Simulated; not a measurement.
Worked calculation: diffusion-limited precipitation (Ham) of oxygen in silicon, with curvature and internal gettering. Computed by a small Python program that keeps every step. Command: `OMP_NUM_THREADS=1 python calculate.py 3020082 3020083 out.jsonl oxyprecip walk`. One thread of a shared host (Intel(R) Xeon(R) Processor @ 2.30GHz), about 0.02 s of CPU time with the checks. Intermediate numbers are printed to about 6 digits and carried at full precision; extremes and crossings named in words are read from the listed rows.

N equal spheres grow from a supersaturated solution; each draws the steady flux of an isolated sphere, and the matrix concentration C falls as they grow.

Inputs (values chosen for the exercise, modelled on interstitial oxygen and iron in Czochralski silicon):
```
quantity                                 value    unit
oxygen concentration C0                  7e+17  1/cm^3
solubility prefactor                   7.3e+22  1/cm^3
solubility energy                         1.51      eV
diffusion prefactor                       0.13  cm^2/s
diffusion energy                          2.54      eV
oxygen density in the precipitate C_p  4.6e+22  1/cm^3
interface energy gamma                    0.28   J/m^2
precipitate density N                    4e+11  1/cm^3
starting radius r0                         1.6      nm
temperature T                              850       C
time t                                    0.63       h
metal diffusion prefactor               0.0011  cm^2/s
metal diffusion energy                   0.689      eV
gettering temperature T_g                  400       C
```

Constants: k_B = 8.617333262e-05 eV/K; k_B = 1.380649e-23 J/K.

## Solubility, diffusivity and critical radius

C* and D are prefactor x exp(-energy/(k_B T)); S = C0/C*; capillary length l = 2 gamma/(C_p k_B T); critical radius r_c = l/ln S (strain ignored). Temperatures in kelvin are T(C) + 273.15.

solubility C* = 1.22371e+16 1/cm^3

diffusivity D = 5.20597e-13 cm^2/s

supersaturation S = 57.2031

capillary length l = 0.785071 nm

critical radius r_c = 0.194007 nm

r0 is 8.25 times r_c, so the particles grow. Caution: a critical radius of a few angstrom is a cluster of a few atoms, where a continuum interface energy is only a guide.

## Ham scales

Final radius without curvature: r_f = (r0^3 + 3 (C0 - C*)/(4 pi N C_p))^(1/3); time constant tau = 1/(4 pi N D r_f). Early law: r^2 = r0^2 + 2 D t (C0 - C*)/C_p.

final radius r_f = 20.7449 nm

time constant tau = 51.1700 h

radius from the early law = 2.46793 nm

## Growth for the time t

dr/dt = D (C - C* exp(l/r))/(C_p r), C = C0 - (4 pi/3) N C_p (r^3 - r0^3), integrated adaptively (tolerance 1e-10); oxygen precipitated = C0 - C, its share of the excess = (C0 - C)/(C0 - C*).

radius r = 2.46148 nm

oxygen precipitated = 8.33777e+14 1/cm^3

share of the excess precipitated = 0.00121230

t/tau = 0.0123: depletion is not yet felt.

## Full kinetics against the limiting laws

Share precipitated = (4 pi/3) N C_p (r^3 - r0^3)/(C0 - C*). Early law as above; Avrami form 1 - exp(-(2t/(3 tau))^(3/2)), which has the early slope for r0 = 0; late law 1 - share proportional to exp(-t/tau). Early-law shares above 1 are formal, as that law ignores depletion.

Course of precipitation:
```
t/tau    t (h)   r (nm)  share, full  share, early law  share, Avrami
0.03     1.535   3.3303     0.003680       3.72065e-03    2.82443e-03
0.10     5.117   5.5572     0.018773       1.91054e-02    1.70660e-02
0.20    10.234   7.6507     0.049726       5.15113e-02    4.75203e-02
0.40    20.468  10.5225     0.130107       1.41850e-01    1.28645e-01
0.70    35.819  13.3993     0.269137       3.24378e-01    2.72975e-01
1.00    51.170  15.3734     0.406716       5.51051e-01    4.19770e-01
1.50    76.755  17.5129     0.601461       1.00825e+00    6.32121e-01
2.00   102.340  18.7879     0.742731       1.54911e+00    7.85533e-01
3.00   153.510  20.0226     0.899093       2.83995e+00    9.40894e-01
4.00   204.680  20.4761     0.961612       4.36777e+00    9.87153e-01
```

The share grows as t^1.41 between the second and third rows (3/2 for negligible r0). The early law is within 10 % in 4 of the 10 rows. Between the last rows 1 - share decays at a rate 0.97/tau (1/tau in the late limit without curvature). The Avrami form gives 0.632 against 0.601 at 1.5 tau and 0.987 against 0.962 at 4 tau; its exponent keeps growing as t^(3/2), and it leaves out the curvature that keeps some oxygen in solution.

## Gettering of a fast metal

The precipitates act as perfect sinks: tau_g = 1/(4 pi N r D_m) with r after the time t, D_m = prefactor x exp(-energy/(k_B T_g)); mean spacing N^(-1/3).

metal diffusivity D_m = 7.63744e-09 cm^2/s

gettering time tau_g = 105.824 s

mean spacing = 1.35721 um

Caution: one size class, no nucleation, no strain and no self-interstitials: real distributions coarsen, and the sinks work only while the metal is supersaturated.

Checks made by the program: integration without curvature against Ham's closed form (relative difference 2e-10).
